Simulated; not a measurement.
Low-temperature mobility of a two-dimensional electron gas with static screening. Inputs raised by 5 %, one at a time. Computed by a small Python program. Command: `OMP_NUM_THREADS=1 python calculate.py 3029590 3029591 out.jsonl twodeg sens`. One thread of a shared host (Intel(R) Xeon(R) Processor @ 2.30GHz), about 0.09 s of CPU time with the checks.

One subband is filled, the gas is degenerate and scatters at the Fermi circle; one permittivity serves on both sides of the interface. All formulas are in SI units, masses times m_0. Piezoelectric and polar phonons are left out, and n_s is taken as set by a gate, independent of N_i.

Inputs (values chosen for the exercise, modelled on a ZnO heterojunction):
```
quantity,value,unit
in-plane mass m,0.31,m_0
mass across the layer m_z,0.292,m_0
permittivity eps,8.15,-
valley degeneracy g_v,1,-
sheet density n_s,5.3e+12,1/cm^2
depletion charge N_d,4.1e+10,1/cm^2
roughness height Delta,0.48,nm
correlation length Lambda,10,nm
remote charge density N_i,2.7e+11,1/cm^2
distance d of the charges from the interface,21,nm
density rho,5610,kg/m^3
sound velocity v_l,6430,m/s
deformation potential D_A,8.4,eV
temperature T,10,K
```

Wave function: ideal sheet. Roughness spectrum: exponential.

Constants: m_0 = 9.1093837015e-31 kg; e = 1.602176634e-19 C; eps_0 = 8.8541878128e-12 F/m; hbar = 1.054571817e-34 J s; k_B = 1.380649e-23 J/K.

Method:
- k_F = sqrt(2 pi n_s/g_v); E_F = hbar^2 k_F^2/(2 m); q_TF = g_v m e^2/(2 pi eps eps_0 hbar^2); Fang-Howard parameter b = [12 m_z e^2 (N_d + 11 n_s/32)/(eps eps_0 hbar^2)]^(1/3), mean depth 3/b; effective field F = e (N_d + n_s/2)/(eps eps_0).
- Form factors of a sheet of zero thickness: G(q) = 1, P(q) = exp(-q d). Dielectric function eps(q) = 1 + q_TF G(q)/q, with q = 2 k_F sin(theta/2).
- Roughness: <|U|^2> = (e F)^2 S(q), S = pi Delta^2 Lambda^2/(1 + q^2 Lambda^2/2)^(3/2).
- 1/tau_t = (m/(pi hbar^3)) int_0^pi (1 - cos theta) <|U|^2>/eps(q)^2 dtheta; the quantum rate 1/tau_q drops the factor (1 - cos theta); 200 Gauss-Legendre points in s with theta = pi s^2, s from 0 to 1; mu = e tau_t/m.
- Remote charges: <|U|^2> = N_i [e^2 P(q)/(2 eps eps_0 q)]^2.
- Unscreened deformation potential in equipartition: 1/tau = m D_A^2 k_B T I/(rho v_l^2 hbar^3), I = int |psi|^4 dz = 3 b/16 for the Fang-Howard function (used for both wave-function options); mu = e tau/m. Bloch-Grueneisen temperature T_BG = 2 hbar v_l k_F/k_B.
- At the Fermi circle the rates add, so 1/mu is the sum; sheet resistance 1/(n_s e mu); mean free path hbar k_F mu/e; the quantum time adds the rates 1/tau_q, with the isotropic acoustic rate e/(m mu).

Runs:
```
input moved,from,to,mobility mu (cm^2/(V s)),remote-charge mobility (cm^2/(V s)),Dingle ratio tau_t/tau_q,sheet resistance (ohm)
base run,-,-,6096,2.797e+07,1.895,193.2
in-plane mass m (m_0),0.31,0.3255,5860,2.785e+07,1.866,201.0
permittivity eps,8.15,8.5575,6313,2.810e+07,1.920,186.5
depletion charge N_d (1/cm^2),4.1e+10,4.305e+10,6087,2.797e+07,1.895,193.5
remote charge density N_i (1/cm^2),2.7e+11,2.835e+11,6096,2.664e+07,1.902,193.2
distance d of the charges from the interface (nm),21,22.05,6096,3.225e+07,1.889,193.2
deformation potential D_A (eV),8.4,8.82,6056,2.797e+07,1.889,194.5
mass across the layer m_z (m_0),0.292,0.3066,6090,2.797e+07,1.894,193.4
```

Exponents ln(y'/y) / ln(x'/x):
```
input,mobility mu,remote-charge mobility,Dingle ratio tau_t/tau_q,sheet resistance
in-plane mass m,-0.809,-0.089,-0.313,0.809
permittivity eps,0.717,0.093,0.269,-0.717
depletion charge N_d,-0.030,0.000,-0.002,0.030
remote charge density N_i,0.000,-1.000,0.073,0.000
distance d of the charges from the interface,0.001,2.916,-0.068,-0.001
deformation potential D_A,-0.136,0.000,-0.064,0.136
mass across the layer m_z,-0.022,0.000,-0.010,0.022
```

Among the inputs moved here: mobility mu answers most in size to in-plane mass m (exponent -0.809), next to permittivity eps (+0.717); its exponent is below 0.0005 for remote charge density N_i. Remote-charge mobility answers most in size to distance d of the charges from the interface (exponent +2.916), next to remote charge density N_i (-1.000); its exponent is below 0.0005 for depletion charge N_d, deformation potential D_A, mass across the layer m_z. Its exponent -1.000 in remote charge density N_i: each charge scatters on its own. Its exponent +2.916 in distance d of the charges from the interface: the d^3 law of a wide spacer. Dingle ratio tau_t/tau_q answers most in size to in-plane mass m (exponent -0.313), next to permittivity eps (+0.269). Sheet resistance answers most in size to in-plane mass m (exponent +0.809), next to permittivity eps (-0.717); its exponent is below 0.0005 for remote charge density N_i.

Caution (all rows): T is below the Bloch-Grueneisen temperature T_BG, so equipartition fails: the acoustic mobility is only a lower bound and the acoustic share of 1/mu is overstated.

Extremes, crossings and ranges named in words are read from the listed rows.
